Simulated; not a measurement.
Low-temperature mobility of a two-dimensional electron gas with static screening. Inputs raised by 5 %, one at a time. Computed by a small Python program. Command: `OMP_NUM_THREADS=1 python calculate.py 3031645 3031646 out.jsonl twodeg sens`. One thread of a shared host (Intel(R) Xeon(R) Processor @ 2.30GHz), about 0.07 s of CPU time with the checks.

One subband is filled, the gas is degenerate and scatters at the Fermi circle; one permittivity serves on both sides of the interface. All formulas are in SI units, masses times m_0. Piezoelectric and polar phonons are left out, and n_s is taken as set by a gate, independent of N_i.

Inputs (values chosen for the exercise, modelled on a ZnO heterojunction):

| quantity | value | unit |
|---|---|---|
| in-plane mass m | 0.31 | m_0 |
| mass across the layer m_z | 0.311 | m_0 |
| permittivity eps | 8.25 | - |
| valley degeneracy g_v | 1 | - |
| sheet density n_s | 1.9e+12 | 1/cm^2 |
| depletion charge N_d | 5.7e+10 | 1/cm^2 |
| roughness height Delta | 0.27 | nm |
| correlation length Lambda | 10 | nm |
| remote charge density N_i | 6.1e+10 | 1/cm^2 |
| distance d of the charges from the interface | 58 | nm |
| density rho | 5610 | kg/m^3 |
| sound velocity v_l | 6460 | m/s |
| deformation potential D_A | 7.5 | eV |
| temperature T | 40 | K |

Wave function: ideal sheet. Roughness spectrum: Gaussian.

Constants: m_0 = 9.1093837015e-31 kg; e = 1.602176634e-19 C; eps_0 = 8.8541878128e-12 F/m; hbar = 1.054571817e-34 J s; k_B = 1.380649e-23 J/K.

Method:
- k_F = sqrt(2 pi n_s/g_v); E_F = hbar^2 k_F^2/(2 m); q_TF = g_v m e^2/(2 pi eps eps_0 hbar^2); Fang-Howard parameter b = [12 m_z e^2 (N_d + 11 n_s/32)/(eps eps_0 hbar^2)]^(1/3), mean depth 3/b; effective field F = e (N_d + n_s/2)/(eps eps_0).
- Form factors of a sheet of zero thickness: G(q) = 1, P(q) = exp(-q d). Dielectric function eps(q) = 1 + q_TF G(q)/q, with q = 2 k_F sin(theta/2).
- Roughness: <|U|^2> = (e F)^2 S(q), S = pi Delta^2 Lambda^2 exp(-q^2 Lambda^2/4).
- 1/tau_t = (m/(pi hbar^3)) int_0^pi (1 - cos theta) <|U|^2>/eps(q)^2 dtheta; the quantum rate 1/tau_q drops the factor (1 - cos theta); 200 Gauss-Legendre points in s with theta = pi s^2, s from 0 to 1; mu = e tau_t/m.
- Remote charges: <|U|^2> = N_i [e^2 P(q)/(2 eps eps_0 q)]^2.
- Unscreened deformation potential in equipartition: 1/tau = m D_A^2 k_B T I/(rho v_l^2 hbar^3), I = int |psi|^4 dz = 3 b/16 for the Fang-Howard function (used for both wave-function options); mu = e tau/m. Bloch-Grueneisen temperature T_BG = 2 hbar v_l k_F/k_B.
- At the Fermi circle the rates add, so 1/mu is the sum; sheet resistance 1/(n_s e mu); mean free path hbar k_F mu/e; the quantum time adds the rates 1/tau_q, with the isotropic acoustic rate e/(m mu).

Runs:

| input moved | from | to | mobility mu (cm^2/(V s)) | roughness mobility (cm^2/(V s)) | remote-charge mobility (cm^2/(V s)) | sheet resistance (ohm) |
|---|---|---|---|---|---|---|
| base run | - | - | 34952 | 2.6014e+05 | 5.2853e+08 | 93.99 |
| in-plane mass m (m_0) | 0.31 | 0.3255 | 32038 | 2.5591e+05 | 5.2765e+08 | 102.53 |
| permittivity eps | 8.25 | 8.6625 | 35529 | 2.6461e+05 | 5.2946e+08 | 92.46 |
| sheet density n_s (1/cm^2) | 1.9e+12 | 1.995e+12 | 34449 | 2.5718e+05 | 5.6869e+08 | 90.82 |
| depletion charge N_d (1/cm^2) | 5.7e+10 | 5.985e+10 | 34885 | 2.5868e+05 | 5.2853e+08 | 94.17 |
| correlation length Lambda (nm) | 10 | 10.5 | 35595 | 3.0058e+05 | 5.2853e+08 | 92.29 |
| deformation potential D_A (eV) | 7.5 | 7.875 | 32104 | 2.6014e+05 | 5.2853e+08 | 102.32 |
| mass across the layer m_z (m_0) | 0.311 | 0.32655 | 34463 | 2.6014e+05 | 5.2853e+08 | 95.32 |

Exponents ln(y'/y) / ln(x'/x):

| input | mobility mu | roughness mobility | remote-charge mobility | sheet resistance |
|---|---|---|---|---|
| in-plane mass m | -1.784 | -0.336 | -0.034 | 1.784 |
| permittivity eps | 0.335 | 0.349 | 0.036 | -0.335 |
| sheet density n_s | -0.297 | -0.235 | 1.501 | -0.703 |
| depletion charge N_d | -0.039 | -0.116 | 0.000 | 0.039 |
| correlation length Lambda | 0.374 | 2.961 | 0.000 | -0.374 |
| deformation potential D_A | -1.742 | 0.000 | 0.000 | 1.742 |
| mass across the layer m_z | -0.289 | 0.000 | 0.000 | 0.289 |

To which inputs is each result most sensitive?

Among the inputs moved here: mobility mu answers most in size to in-plane mass m (exponent -1.784), next to deformation potential D_A (-1.742). Roughness mobility answers most in size to correlation length Lambda (exponent +2.961), next to permittivity eps (+0.349); its exponent is below 0.0005 for deformation potential D_A, mass across the layer m_z. Remote-charge mobility answers most in size to sheet density n_s (exponent +1.501), next to permittivity eps (+0.036); its exponent is below 0.0005 for depletion charge N_d, correlation length Lambda, deformation potential D_A, mass across the layer m_z. Its exponent +1.501 in sheet density n_s: the k_F^3 law of remote charges. Sheet resistance answers most in size to in-plane mass m (exponent +1.784), next to deformation potential D_A (+1.742).

Caution (all rows): T is not well above T_BG, where phonon scattering freezes out faster than equipartition says; the acoustic mobility is a lower bound.

Extremes, crossings and ranges named in words are read from the listed rows.
